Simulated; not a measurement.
Changing the anneal time t: interdiffusion of a quantum well during annealing: blurred potential and shift of the confined levels. Computed by a small Python program. Command: `OMP_NUM_THREADS=1 python calculate.py 3011166 3011167 out.jsonl qwi sweep`. One thread of a shared host (Intel(R) Xeon(R) Processor @ 2.30GHz), about 0.1 s of CPU time with the checks.

A square well of width w is blurred by Fick diffusion with a constant coefficient; band offsets are linear in composition, masses are uniform, and strain and excitons are ignored.

Inputs (values chosen for the exercise, modelled on SiGe in silicon (holes and electrons as a model)): well width w = 8 nm; electron mass m_e = 0.199 m_0; hole mass m_h = 0.278 m_0; conduction offset V_c = 0.034 eV; valence offset V_v = 0.19 eV; prefactor D0 = 30 cm^2/s; activation energy E = 4.12 eV; anneal temperature T = 890 C.

Constants: k_B = 8.617333262e-05 eV/K; hbar^2/(2 m_0) = 3.80998212 eV angstrom^2.

Method:
- D = D0 exp(-E/(k_B T)); L = sqrt(D t); share of well material at the centre erf(w/(4L)); 1 nm = 1e-7 cm.
- Temperatures in kelvin are T(C) + 273.15.
- With L = sqrt(D t) and the share at the centre erf(w/(4L)). After the anneal: V(z) = V {1 - (1/2)[erf((w/2 - z)/(2L)) + erf((w/2 + z)/(2L))]}, energies counted from the original well bottom. Finite differences on 3000 points over |z| < w/2 + 6L + 25 nm; shifts are taken against the same grid with cell-averaged square steps.
- Rise of the bottom = V (1 - share at the centre). Overlap = |<electron|hole>|^2.

One run for each value; columns: (1) anneal time t (s); (2) blue shift of the transition (meV); (3) diffusion length L (nm); (4) rise of the gap at the centre (meV); (5) overlap:
```
(1)        (2)     (3)         (4)     (5)
26       1.465  0.3314           0  0.8947
61       3.293  0.5076  5.6314e-06  0.8854
140      7.347  0.7690  5.2618e-02  0.8696
330     17.301  1.1806  3.7154e+00  0.8485
780     38.990  1.8151  2.6693e+01  0.8361
1800    70.724  2.7573  6.8317e+01  0.8376
4300   105.188  4.2617  1.1354e+02  0.8450
10000  132.975  6.4990  1.4860e+02  0.8525
23000  153.447  9.8562  1.7341e+02  0.8586
```

Over the rows, blue shift of the transition (meV) rises from 1.47 to 153 (exponent d ln y / d ln x 0.95 between the first rows and 0.17 between the last); diffusion length L (nm) rises from 0.331 to 9.86 (exponent d ln y / d ln x about 0.50 throughout); rise of the gap at the centre (meV) rises from 0 to 173. At the low end the exponent of blue shift of the transition is 0.95, close to 1: first order in L^2 = D t.
